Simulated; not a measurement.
# Electron mobility of a polar semiconductor by Rode's iterative solution of the Boltzmann equation, step by step

A worked calculation. Computed by a small Python program that keeps every step. Command: `OMP_NUM_THREADS=1 python calculate.py 3018291 3018292 out.jsonl rode walk`. One thread of a shared host (Intel(R) Xeon(R) Processor @ 2.30GHz), about 0.02 s of CPU time with the checks. Intermediate numbers are printed to about 6 digits and carried at full precision; extremes and crossings named in words are read from the listed rows.

The distribution is f(E) + e F l(E) (-df/dE) cos(theta) for a weak field F, theta counted from the force; l(E) is a mean free path. Elastic processes enter by their momentum rate, polar optical phonons by out- and in-scattering terms. One valley only: where upper valleys lie close, measured mobilities are lower. The density n is prescribed, even where a narrow-gap material would have more intrinsic carriers.

Inputs (values chosen for the exercise, modelled on Ga2O3): effective mass m = 0.289 m_0; non-parabolicity alpha = 0.15 1/eV; static permittivity eps_s = 10.2; high-frequency permittivity eps_inf = 3.6; density rho = 5880 kg/m^3; sound velocity v_l = 6810 m/s; acoustic deformation potential D_A = 7.4 eV; optical phonon energy hbar w = 44.6 meV; electron density n = 4.8e+17 1/cm^3; compensation ratio C = 0; temperature T = 200 K; grid points per phonon energy s = 6; iteration cap = 3.

Band: Kane. Elastic processes: acoustic, impurity.

Constants: k_B = 8.617333262e-05 eV/K; m_0 = 9.1093837015e-31 kg; e = 1.602176634e-19 C; hbar = 1.054571817e-34 J s; eps_0 = 8.8541878128e-12 F/m; k_B = 1.380649e-23 J/K; hbar = 6.582119569e-16 eV s.

## Fermi level and screening

Kane band: hbar^2 k^2/(2 m) = E (1 + alpha E), speed v = hbar k/(m (1 + 2 alpha E)), states per spin, volume and energy g(E) = m k (1 + 2 alpha E)/(2 pi^2 hbar^2); overlap factors are set to 1. Masses are multiplied by m_0 and all formulas are in SI units. The reduced Fermi level eta = E_F/(k_B T) solves n = 2 Z int g f dE with f = 1/(1 + exp(x - eta)) (Z = 1 unless valleys are given); screening length L_s = sqrt(eps_s eps_0 k_B T/(e^2 dn/deta)), dn/deta = 2 Z int g f (1 - f) dE. Integrals over x = E/(k_B T) use 160 Gauss-Legendre points in u = sqrt(x) from 0 to sqrt(max(eta, 0) + 32). N_I = n (1 + C)/(1 - C).

reduced Fermi level eta = -1.41754

screening length L_s = 4.67158 nm

ionised impurity density N_I = 4.80e+17 1/cm^3

## Rates on one ladder of the grid

Phonon occupation N_q = 1/(exp(hbar w/(k_B T)) - 1). Acoustic deformation potential (elastic, equipartition, absorption and emission together): 1/tau = 2 pi k_B T D_A^2 g(E)/(hbar rho v_l^2). Singly charged impurities, momentum relaxation: 1/tau = N_I e^4 m (1 + 2 alpha E) Phi/(8 pi (eps_s eps_0)^2 hbar^3 k^3), with alpha = 0 for a parabolic band. Brooks-Herring: Phi = ln(1 + b) - b/(1 + b), b = 4 k^2 L_s^2. Polar optical, unscreened: W = e^2 w (1/eps_inf - 1/eps_s) m (1 + 2 alpha E') ln|(k + k')/(k - k')| / (4 pi eps_0 hbar^2 k), times N_q for absorption (E' = E + hbar w) and N_q + 1 for emission (E' = E - hbar w > 0), with alpha = 0 for a parabolic band; mean cosine of the angle <cos> = (k^2 + k'^2)/(2 k k') - 1/ln|(k + k')/(k - k')|. Energy grid E_j = (j + 1/2) hbar w/s, j = 0, 1, ..., up to (max(eta, 0) + 18) k_B T, so that E_j +/- hbar w are grid points; l = 0 beyond the grid; integrals are sums times the spacing. With f' = f(E'): out-scattering S_o = sum over absorption and emission of W (1 - f')/(1 - f); nu = sum of elastic rates; the in-scattering weights are c+ = W_abs <cos> (1 - f')/(1 - f) for E' = E + hbar w and c- likewise for emission.

Points j = s/2, s/2 + s, ... (the first seven rungs, or as many as the grid holds), rates in 1e12/s:
```
E (meV)  v (m/s)       nu      S_o       c+       c-
26.017    176918  8.21935   18.249  7.58537    0.000
70.617    288612  3.33691  147.581  8.82993   54.705
115.217   365088  2.43563  177.311  9.14105   89.786
159.817   425886  2.15944  180.206  9.19706  101.523
204.417   477139  2.08366  178.436  9.16217  106.446
249.017   521753  2.09365  175.618  9.09351  108.684
293.617   561388  2.14691  172.648  9.01338  109.662
```

Points one phonon energy apart are coupled only to each other, so the grid falls into s independent ladders.

## The first two iterations on one ladder of the grid

Iteration: l_new(E) = [v(E) + c+ l(E + hbar w) + c- l(E - hbar w)]/(nu + S_o), from l = 0.

l after iteration 1 (nm): [6.68402, 1.91237, 2.03112, 2.33535, 2.64314, 2.93595, 3.21169]

l after iteration 2 (all rungs but the last shown) (nm): [7.23207, 4.45405, 3.10515, 3.59938, 4.16923, 4.71677]

In-scattering lengthens l on the lowest rung by 8.2 % and on the second by 132.9 % in this step.

## The whole iteration

mu = e sum g v l f (1 - f) / (3 k_B T sum g f) over the grid; stop when mu changes by less than 1e-8 of itself.

Course of the iteration:
```
iteration  mu (cm^2/(V s))  relative change
1                  146.859          1.00000
2                  170.809          0.14021
3                  188.004          0.09146
```

mobility mu = 188.004 cm^2/(V s)

iterations = 3

The cap of 3 iterations was reached with mu still rising by 9.1 % in the last step, so the value is too low.

Reruns converge with iteration cap = 200.
